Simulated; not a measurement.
Diffusion-limited precipitation (Ham) of oxygen in silicon, with curvature and internal gettering. Changing the time t. Computed by a small Python program. Command: `OMP_NUM_THREADS=1 python calculate.py 3009033 3009034 out.jsonl oxyprecip sweep`. One thread of a shared host (Intel(R) Xeon(R) Processor @ 2.30GHz), about 0.03 s of CPU time with the checks.

N equal spheres grow from a supersaturated solution; each draws the steady flux of an isolated sphere, and the matrix concentration C falls as they grow.

Inputs (values chosen for the exercise, modelled on interstitial oxygen and iron in Czochralski silicon):
```
quantity,value,unit
oxygen concentration C0,8.8e+17,1/cm^3
solubility prefactor,7.3e+22,1/cm^3
solubility energy,1.5,eV
diffusion prefactor,0.14,cm^2/s
diffusion energy,2.54,eV
oxygen density in the precipitate C_p,4.6e+22,1/cm^3
interface energy gamma,0.55,J/m^2
precipitate density N,9.3e+11,1/cm^3
starting radius r0,1,nm
temperature T,1025,C
```

Constants: k_B = 8.617333262e-05 eV/K; k_B = 1.380649e-23 J/K.

Method:
- C* and D are prefactor x exp(-energy/(k_B T)); S = C0/C*; capillary length l = 2 gamma/(C_p k_B T); critical radius r_c = l/ln S (strain ignored).
- Temperatures in kelvin are T(C) + 273.15.
- dr/dt = D (C - C* exp(l/r))/(C_p r), C = C0 - (4 pi/3) N C_p (r^3 - r0^3), integrated adaptively (tolerance 1e-10); oxygen precipitated = C0 - C, its share of the excess = (C0 - C)/(C0 - C*).

One run for each value:
```
time t (h),radius r (nm),oxygen precipitated (1/cm^3),share of the excess precipitated
0.1,4.671,1.8083e+16,0.02347
0.3,7.977,9.0781e+16,0.11784
1,13.066,3.9959e+17,0.51869
3,15.967,7.2934e+17,0.94674
10,16.195,7.6096e+17,0.98778
30,16.195,7.6096e+17,0.98778
100,16.195,7.6096e+17,0.98778
300,16.195,7.6096e+17,0.98778
1000,16.195,7.6096e+17,0.98778
```

Describe and explain the trends.

Over the rows, radius r (nm) rises from 4.67 to 16.2, flat over part of the range; oxygen precipitated (1/cm^3) rises from 1.81e16 to 7.61e17, flat over part of the range; share of the excess precipitated rises from 0.0235 to 0.988, flat over part of the range. At the low end the exponent of radius r is 0.49, close to 0.50: diffusion-limited growth of an isolated sphere. At the high end the exponent of radius r is 0.00, close to 0: the supply is exhausted. At the high end the exponent of oxygen precipitated is 0.00, close to 0: the supply is exhausted.
